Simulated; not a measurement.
Changing the ionised impurity density N_I: scattering rates of a carrier in a spherical band by Fermi's golden rule. Computed by a small Python program. Command: `OMP_NUM_THREADS=1 python calculate.py 3021537 3021538 out.jsonl scatter sweep`. One thread of a shared host (Intel(R) Xeon(R) Processor @ 2.30GHz), about 0.01 s of CPU time with the checks.

For isotropic or elastic processes the rate listed is the momentum relaxation rate; for polar optical scattering the out-scattering rate W and the momentum rate W (1 - (k'/k) <cos>) differ. Transfer to upper valleys is left out, so total rates above their minima (about 0.3 eV in GaAs) are too low.

Inputs (values chosen for the exercise, modelled on Ga2O3):
```
quantity,value,unit
effective mass m,0.277,m_0
static permittivity eps_s,10.2,-
high-frequency permittivity eps_inf,3.6,-
density rho,5880,kg/m^3
sound velocity v_l,6970,m/s
acoustic deformation potential D_A,6.8,eV
optical phonon energy hbar w,43.4,meV
temperature T,300,K
carrier energy E,11,meV
```

Crystal: polar. Band: parabolic. Impurity formula: Brooks-Herring. Further scattering: none.

Constants: k_B = 8.617333262e-05 eV/K; eps_0 = 8.8541878128e-12 F/m; k_B = 1.380649e-23 J/K; e = 1.602176634e-19 C; m_0 = 9.1093837015e-31 kg; hbar = 1.054571817e-34 J s; hbar = 6.582119569e-16 eV s.

Method:
- Phonon occupation N_q = 1/(exp(hbar w/(k_B T)) - 1).
- Debye screening by free carriers of density N_I: L_s = sqrt(eps_s eps_0 k_B T/(e^2 N_I)).
- Parabolic band: E = hbar^2 k^2/(2 m), speed v = hbar k/m, states per spin, volume and energy g(E) = m k/(2 pi^2 hbar^2). Masses are multiplied by m_0 and all formulas are in SI units.
- Singly charged impurities, momentum relaxation: 1/tau = N_I e^4 m (1 + 2 alpha E) Phi/(8 pi (eps_s eps_0)^2 hbar^3 k^3), with alpha = 0 for a parabolic band.
- Brooks-Herring: Phi = ln(1 + b) - b/(1 + b), b = 4 k^2 L_s^2.
- Acoustic deformation potential (elastic, equipartition, absorption and emission together): 1/tau = 2 pi k_B T D_A^2 g(E)/(hbar rho v_l^2).
- Polar optical, unscreened: W = e^2 w (1/eps_inf - 1/eps_s) m (1 + 2 alpha E') ln|(k + k')/(k - k')| / (4 pi eps_0 hbar^2 k), times N_q for absorption (E' = E + hbar w) and N_q + 1 for emission (E' = E - hbar w > 0), with alpha = 0 for a parabolic band; mean cosine of the angle <cos> = (k^2 + k'^2)/(2 k k') - 1/ln|(k + k')/(k - k')|.
- Momentum rate of a polar process: W (1 - (k'/k) <cos>).
- Rates add: 1/tau_m is the sum, and the mean free path is v tau_m.

One run for each value:
```
ionised impurity density N_I (1/cm^3),ionised-impurity rate (1/s),momentum relaxation time tau_m (fs),mean free path (nm),b
1.00e+14,2.9814e+10,62.038,7.3323,4.6617e+04
4.20e+14,1.0679e+11,61.743,7.2974,1.1099e+04
1.80e+15,3.7759e+11,60.727,7.1774,2.5898e+03
7.50e+15,1.2466e+12,57.683,6.8176,6.2156e+02
3.20e+16,3.9092e+12,50.003,5.9099,1.4568e+02
5.60e+17,2.2944e+13,25.619,3.0279,8.3244e+00
2.40e+18,3.0756e+13,21.347,2.5230,1.9424e+00
1.00e+19,1.9785e+13,27.875,3.2945,4.6617e-01
```

Give the missing row, ionised impurity density N_I (1/cm^3) = 1.30e+17.

Computed row; columns: (1) ionised impurity density N_I (1/cm^3); (2) ionised-impurity rate (1/s); (3) momentum relaxation time tau_m (fs); (4) mean free path (nm); (5) b:
```
(1)              (2)     (3)     (4)         (5)
1.30e+17  1.0472e+13  37.649  4.4497  3.5859e+01
```

Interpolating between the two neighbouring rows (the first column on a logarithmic scale, the others too where they are positive) misses most in ionised-impurity rate (1/s), by 11 %. Over the rows, ionised-impurity rate (1/s) goes from 2.98e10 through a maximum among these rows, 3.08e13 at 2.40e18, to 1.98e13; momentum relaxation time tau_m (fs) goes from 62.0 through a minimum among these rows, 21.3 at 2.40e18, to 27.9; mean free path (nm) goes from 7.33 through a minimum among these rows, 2.52 at 2.40e18, to 3.29. The impurity rate grows more slowly than N_I because Phi shrinks as the screening length does: the rate per impurity falls by a factor 151 over the table. It passes half of the total rate between 1.30e17 and 5.60e17 per cm^3.

Caution (all rows): k times the effective Bohr radius is below 1, so the Born approximation behind the Brooks-Herring rate is rough. Caution (all rows): hbar/tau is more than half the carrier energy, so the golden rule and a sharp energy lose their meaning. Caution (rows 2.40e18, 1.00e19): the doping exceeds half the effective density of states of one valley, so Debye screening (where used) and free final states are rough assumptions. Caution (rows 1.00e19): b is below 1: for such slow carriers the Born approximation needs a screening length well below the effective Bohr radius.

Extremes, crossings and ranges named in words are read from the listed rows.
